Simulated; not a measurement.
Silicon, its oxide and volatile SiO: active and passive oxidation, oxide removal in vacuum and hydrogen: one step, computed by a small program.

Ideal gases, pure solids, standard pressure 1e5 Pa; N_Si = 49.9 atoms/nm^3, N_ox = 22.1 SiO2/nm^3, masses SiO 44.085 u and O2 31.998 u.

Problem. Can hydrogen reduce the oxide directly? Si + 2 H2O = SiO2 + 2 H2 is in equilibrium at p(H2O)/p(H2) = exp[(dH - T dS)/(2 R T)].

Inputs (values chosen for the exercise, modelled on the Si-O-H system):

| quantity | value | unit |
|---|---|---|
| dH of Si + 2 H2O -> SiO2 + 2 H2 | -413.7 | kJ/mol |
| dS of Si + 2 H2O -> SiO2 + 2 H2 | -61.1 | J/(mol K) |
| temperature T | 1270 | K |
| total pressure p | 1000 | Pa |

Ambient: H2O in hydrogen.

critical pressure p_c = 0.2030781 Pa

Constants: R = 8.314462618 J/(mol K).

Give: equilibrium water fraction; p_c over the pressure for direct reduction.

Solution.

equilibrium water fraction = 0.1225 ppm

p_c over the pressure for direct reduction = 1657

Direct reduction needs under 0.12 ppm of water, whereas the SiO route tolerates 200 ppm: a hydrogen bake cleans through SiO, helped by low total pressure.

Run time: the run behind this needed 0.01 s of wall time on one thread of Intel Xeon at 2.3 GHz. The host was shared, so the time is rough.
